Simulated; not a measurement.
Inside a calculation. Model: interface traps by the conductance method, a continuum of levels.

A small program, about 0.01 s, one thread, Intel Xeon 2.30GHz (shared host): `OMP_NUM_THREADS=1 python calculate.py 2030074 2030075 out.jsonl` Printed values are rounded.

MOS capacitor on an n-type substrate; psi is the band bending, negative in depletion; only majority carriers are counted. The traps exchange electrons with the conduction band; their admittance lies in parallel with Cd, and that pair in series with Cox and Rs. w = 2 pi f.

Inputs (values chosen for the exercise); band and dielectric values close to those of silicon:
- T = 300 K (temperature)
- eps_r = 11.5 (relative permittivity)
- Nd = 1.4e16 cm^-3 (donor density)
- EOT = 1.6 nm (equivalent oxide thickness)
- ps = -0.278 V (band bending psi)
- sn = 3.4e-15 cm^2 (capture cross-section for electrons)
- vth = 2.4e7 cm/s (thermal velocity)
- Dit = 5.1e12 cm^-2 eV^-1 (interface trap density)
- Rs = 0 ohm cm^2 (series resistance times area)
- f = 7000 Hz (signal frequency)

Constants: q = 1.602176634e-19 C, kB = 1.380649e-23 J/K, Vt = kB T/q, eps0 = 8.8541878128e-14 F/cm where lengths are in cm. Results are converted to the units shown.

## Capacitances and time constant

Cox = 3.9 eps0/EOT, LD = sqrt(eps0 eps_r Vt/(q Nd)), u = psi/Vt, Cd = (eps0 eps_r/(sqrt(2) LD)) |exp(u) - 1|/sqrt(exp(u) - u - 1); ns = Nd exp(u); tau = 1/(sn vth ns), Cit = q Dit (Dit per eV).

Cox = 2158.21 nF/cm^2
Cd = 67.2961 nF/cm^2
ns = 2.99181e11 cm^-3
tau = 4.09615e-5 s
Cit = 817.110 nF/cm^2

## Parallel conductance and capacitance

With x = w tau: Gp/w = Cit ln(1 + x^2)/(2 x), Cp = Cd + Cit arctan(x)/x.

x = 1.80158
Gp/w = 327.896 nF/cm^2
Cp = 549.907 nF/cm^2

The peak of Gp/w lies at x = 1.98 with the height 0.402 Cit; this frequency gives 0.401 Cit.

## What the bridge reads

Z = Rs + 1/(i w Cox) + 1/(Gp + i w Cp); the bridge reads 1/Z = Gm + i w Cm.

Cm = 463.094 nF/cm^2
Gm/w = 205.243 nF/cm^2

## Extraction from the readings

Ignoring Rs: Gp/w = w Cox^2 Gm/[Gm^2 + w^2 (Cox - Cm)^2].

extracted Gp/w = 327.896 nF/cm^2

With Rs = 0 this returns Gp/w exactly.
